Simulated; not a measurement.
Inside a calculation: virtual-crystal alloy A(1-x)B(x) in sp3s* tight binding. Values are carried at full precision from step to step, so a last printed digit may differ when a step is redone from the rounded ones.

Virtual crystal: a(x) = (1 - x) aA + x aB (Vegard); the six levels are averaged linearly; the seven couplings follow Harrison's rule, V(x) a(x)^2 = (1 - x) V_A aA^2 + x V_B aB^2. No spin-orbit coupling and no disorder. Gaps are measured from the top of the valence band at Gamma; the Delta value is the minimum on (kx,0,0) for kx from 0.5 to 1.

Inputs chosen for the exercise (A near a published set for GaAs, B for AlAs; such sets place X and L only to about 0.5 eV; shifted at random, so the results belong to these values and not to a real crystal):
```
symbol  value                                                                                        unit      meaning
aA      5.658                                                                                        angstrom  lattice constant of A
aB      5.657                                                                                        angstrom  of B
pA      (-8.359, 1.039, -2.655, 3.68, 8.6, 6.713, -6.46, 1.953, 5.091, 4.486, 5.786, 4.851, 4.814)   eV        order Esa, Epa, Esc, Epc, Exa, Exc, Vss, Vxx, Vxy, Vsapc, Vscpa, Vxapc, Vpaxc
pB      (-7.531, 0.98, -1.162, 3.591, 7.481, 6.714, -6.685, 1.883, 4.287, 5.12, 5.481, 4.509, 4.98)  eV        the same for B
x       0.18                                                                                                   fraction of B
```

## Parameters of the alloy

Form a(x) and the thirteen parameters.

a(x) = 5.6578 angstrom

parameters (eV): Esa -8.2100, Epa 1.0284, Esc -2.3863, Epc 3.6640, Exa 8.3986, Exc 6.7132, Vss -6.5005, Vxx 1.9404, Vxy 4.9463, Vsapc 4.6001, Vscpa 5.7311, Vxapc 4.7895, Vpaxc 4.8439

Against a plain linear average the 1/a^2 rule changes Vss by 0.0 meV and Vxy by 0.0 meV.

## Levels at Gamma

The parameters stand in the order Esa, Epa, Esc, Epc, Exa, Exc, Vss, Vxx, Vxy, Vsapc, Vscpa, Vxapc, Vpaxc. At k = 0 the s levels are the roots of [[Esa, Vss], [Vss, Esc]] and the p levels those of [[Epa, Vxx], [Vxx, Epc]]; the direct gap runs from the lower p root to the lower of the two upper roots.

s roots (eV): -12.4210  1.8248

p roots (eV): 0.0006  4.6918

direct gap = 1.8242 eV

The lowest empty level at Gamma is s-like.

## The Hamiltonian at L

sp3s* tight binding, nearest neighbours only: anion (a) at 0, cation (c) at a/4 (1,1,1), orbitals s, px, py, pz, s* on each; k in units of 2 pi/a. With phases e_j = exp(i (pi/2) k.n_j) for n = (1,1,1), (1,-1,-1), (-1,1,-1), (-1,-1,1): g0 = (e1+e2+e3+e4)/4, g1 = (e1+e2-e3-e4)/4, g2 = (e1-e2+e3-e4)/4, g3 = (e1-e2-e3+e4)/4. The diagonal holds the levels Esa, Epa, Exa (s*) and Esc, Epc, Exc. Anion-cation block: <sa|sc> = Vss g0; <sa|xc> = Vsapc g1; <xa|sc> = -Vscpa g1; <xa|xc> = Vxx g0; <xa|yc> = <ya|xc> = Vxy g3, <xa|zc> = <za|xc> = Vxy g2, <ya|zc> = <za|yc> = Vxy g1; <s*a|xc> = Vxapc g1; <xa|s*c> = -Vpaxc g1; y and z take g2 and g3 in place of g1; s-s* and s*-s* vanish.

k = (1/2,1/2,1/2); parameters in the order Esa, Epa, Esc, Epc, Exa, Exc, Vss, Vxx, Vxy, Vsapc, Vscpa, Vxapc, Vpaxc.

g0, g1, g2, g3: 0.3536-0.3536i  -0.3536+0.3536i  -0.3536+0.3536i  -0.3536+0.3536i

H (eV):
```
                  sa               xa               ya               za              s*a               sc
sa           -8.2100                0                0                0                0  -2.2983+2.2983i
xa                 0           1.0284                0                0                0   2.0263-2.0263i
ya                 0                0           1.0284                0                0   2.0263-2.0263i
za                 0                0                0           1.0284                0   2.0263-2.0263i
s*a                0                0                0                0           8.3986                0
sc   -2.2983-2.2983i   2.0263+2.0263i   2.0263+2.0263i   2.0263+2.0263i                0          -2.3863
xc   -1.6264-1.6264i   0.6860+0.6860i  -1.7488-1.7488i  -1.7488-1.7488i  -1.6933-1.6933i                0
yc   -1.6264-1.6264i  -1.7488-1.7488i   0.6860+0.6860i  -1.7488-1.7488i  -1.6933-1.6933i                0
zc   -1.6264-1.6264i  -1.7488-1.7488i  -1.7488-1.7488i   0.6860+0.6860i  -1.6933-1.6933i                0
s*c                0   1.7126+1.7126i   1.7126+1.7126i   1.7126+1.7126i                0                0

                  xc               yc               zc             s*c
sa   -1.6264+1.6264i  -1.6264+1.6264i  -1.6264+1.6264i               0
xa    0.6860-0.6860i  -1.7488+1.7488i  -1.7488+1.7488i  1.7126-1.7126i
ya   -1.7488+1.7488i   0.6860-0.6860i  -1.7488+1.7488i  1.7126-1.7126i
za   -1.7488+1.7488i  -1.7488+1.7488i   0.6860-0.6860i  1.7126-1.7126i
s*a  -1.6933+1.6933i  -1.6933+1.6933i  -1.6933+1.6933i               0
sc                 0                0                0               0
xc            3.6640                0                0               0
yc                 0           3.6640                0               0
zc                 0                0           3.6640               0
s*c                0                0                0          6.7132
```

## Levels at L

Diagonalise H; four bands are filled. The top of the valence band is the lower p root at Gamma.

levels (eV): -10.7371  -6.8229  -1.3407  -1.3407  1.8728  3.7392  6.0331  6.0331  9.2682  11.8877

gap from the valence top to L = 1.8722 eV

## The three valleys

The same at Gamma, along Delta and at L.

gaps (eV): Gamma 1.8242, Delta 2.0851, L 1.8722

position of the Delta minimum = 1.000 2 pi/a

In this model the alloy is direct, with its lowest valley at Gamma and the next 48 meV above. So small a spacing lies within the error of the model, so its order says little about the real alloy. The bowing from disorder and bond relaxation, left out here, lowers real gaps, by tenths of an eV in badly matched pairs.

## Checks

- Direct gap from the blocks against the full matrix: both 1.82416.

Computed by a small Python program: `OMP_NUM_THREADS=1 python calculate.py 1450256 1450257 out.jsonl` (the numbers bound the seed that draws the inputs); one thread of a shared host (Intel(R) Xeon(R) Processor @ 2.30GHz), about 0.05 s for the whole set of steps.
